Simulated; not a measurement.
# Image-sensor pixel with a pinned photodiode, signal and noise: several studies

A buried n layer between a heavily doped p+ surface layer and a p layer is emptied into a floating diffusion, read through a source follower with correlated double sampling (reset noise cancelled). One-dimensional abrupt junctions; no blooming, lag or crosstalk.

Inputs (values chosen for the exercise); material values close to those of silicon: temperature T = 273 K; band gap Eg = 1.13 eV; relative permittivity of the semiconductor eps_r = 11.9; conduction-band density of states at T Nc = 2.44e19 cm^-3; valence-band density of states at T Nv = 2.31e19 cm^-3; photodiode area A = 4.6 um^2; doping of the buried n layer Nn = 9e16 cm^-3; thickness of that layer a = 280 nm; doping of the p layer below Np = 5.4e15 cm^-3; built-in voltage Vb = 0.8 V; floating-diffusion capacitance Cf = 1.2 fF; usable swing of the floating diffusion dV = 1.2 V; source-follower gain As = 0.87; read noise at the output vn = 64 uV; absorption coefficient (light near 850 nm) al = 0.0518 1/um; optical loss before the silicon Rf = 0.22; dead layer x1 = 0.06 um; depth of collection x2 = 2.5 um; generation lifetime tg = 0.024 s; depleted depth Wd = 1.4 um; diffusion dark flux per ni^2 Jd = 3.1e6 x 1e-20 cm^4/s; gain non-uniformity pr = 0.6 %; exposure ti = 10 ms; photons on the photodiode per exposure Ph = 4400.

Constants: q = 1.602176634e-19 C, kB = 1.380649e-23 J/K, Vt = kB T/q, eps0 = 8.8541878128e-14 F/cm where lengths are in cm. Results are converted to the units shown.

Each table varies one quantity; the others keep the values above.

## Effect of the absorption coefficient

With k = 1 + Nn/Np, the two depletion regions meet at depth x = a sqrt(k)/(1 + sqrt(k)) from the p+ side; pinning voltage Vp = q Nn x^2/(2 eps0 eps_r) - Vb. Electrons in the diode at zero bias: Nn A [a - x0 (1 + 1/sqrt(k))], x0 = sqrt(2 eps0 eps_r Vb/(q Nn)). Floating-diffusion limit Cf dV/q; full well FW is the smaller of the two; conversion gain CG = q As/Cf; read noise in electrons vn/CG. QE = (1 - Rf)[exp(-al x1) - exp(-al x2)]. ni = sqrt(Nc Nv) exp(-Eg/(2 Vt)), Eg in volts; dark rates ni Wd A/tg (generation) and Jd ni^2 A (diffusion). Signal S = QE Ph; variance = S + dark rate x ti + (vn/CG)^2 + (pr S)^2; SNR = 20 log10(S/noise); dynamic range 20 log10(FW/noise at S = 0).

The same in every row: Vp (V) = 2.701; FW (electrons) = 8988; read noise (electrons) = 0.5510; dark rate (electrons/s) = 0.2376; dynamic range (dB) = 84.22.

Effect of the absorption coefficient:
```
al (1/um)       QE  SNR (dB)
0.01       0.01879     19.14
0.027      0.04965     23.35
0.074       0.1283     27.43
0.2         0.2976     30.97
0.55        0.5575     33.53
1.5         0.6945     34.40
4.1         0.6099     33.89
11          0.4031     32.22
30          0.1289     27.45
```

As al goes from 0.01 to 30 1/um, the SNR goes from 19.1 through a maximum of 34.4 (at al = 1.5 1/um among the rows listed) to 27.4 dB and the dynamic range stays at 84.2 dB. QE goes from 0.0188 through a maximum of 0.695 (at al = 1.5 1/um among the rows listed) to 0.129: weakly absorbed light passes through, strongly absorbed light dies in the dead layer. In every row Vp passes 2 V, too high to empty the diode fully into a floating diffusion at usual supplies.

## Signal-to-noise ratio against light level

conversion gain CG = q As/Cf; read noise in electrons vn/CG. Signal S = QE Ph; variance = S + dark rate x ti + (vn/CG)^2 + (pr S)^2; SNR = 20 log10(S/noise). The slope is d ln(S/noise)/d ln S.

Result of one run:
```
Ph  S (electrons)  noise (electrons)  SNR (dB)   slope
34          3.139              1.856     4.564  0.5443
```

What becomes of these results when the photons on the photodiode per exposure Ph is changed from 34 to 9600, all else the same?

Result of the changed run:
```
Ph    S (electrons)  noise (electrons)  SNR (dB)   slope
9600          886.3              30.25     29.34  0.4847
```

The whole series:
```
Ph     S (electrons)  noise (electrons)  SNR (dB)   slope
11             1.016              1.150    -1.077  0.6157
34             3.139              1.856     4.564  0.5443
100            9.232              3.089     9.510  0.5159
320            29.54              5.466     14.66  0.5046
1000           92.32              9.640     19.62  0.5000
3100           286.2              17.01     24.52  0.4954
9600           886.3              30.25     29.34  0.4847
30000           2770              55.19     34.01  0.4547
92000           8494              105.3     38.13  0.3829
```

The SNR rises from -1.08 to 38.1 dB, and the slope falls from 0.616 to 0.383: 1 where read and dark noise rule, 1/2 for photon shot noise, 0 at the ceiling 1/pr = 44.4 dB. Shot noise equals the noise floor at S = 0.306 electrons and the non-uniformity at S = 27800.

## Effect of the depth of collection

Same model as above.

The same in every row: Vp (V) = 2.701; FW (electrons) = 8988; read noise (electrons) = 0.5510; dark rate (electrons/s) = 0.2376; dynamic range (dB) = 84.22.

Result of one run:
```
x2 (um)      QE  SNR (dB)
5        0.1756     28.76
```

What becomes of these results when the depth of collection x2 is changed from 5 to 13 um, all else the same?

Result of the changed run:
```
x2 (um)      QE  SNR (dB)
13       0.3798     31.98
```

The whole series:
```
x2 (um)       QE  SNR (dB)
0.8      0.02924     21.06
1.3      0.04838     23.24
2        0.07434     25.09
3.2       0.1167     27.02
5         0.1756     28.76
8         0.2622     30.44
13        0.3798     31.98
20        0.5008     33.10
```

As x2 goes from 0.8 to 20 um, the SNR rises from 21.1 to 33.1 dB and the dynamic range stays at 84.2 dB. QE rises from 0.0292 to 0.501; the absorption length is 19.3 um. In every row Vp passes 2 V, too high to empty the diode fully into a floating diffusion at usual supplies.

A small program, `OMP_NUM_THREADS=1 python calculate.py 2630106 2630107 out.jsonl`; Intel Xeon 2.30GHz, shared host, one thread, about 0.01 s.

The run behind this took 0.02 s on one thread of Intel Xeon at 2.3 GHz. The machine was shared with other jobs, which can slow a run.
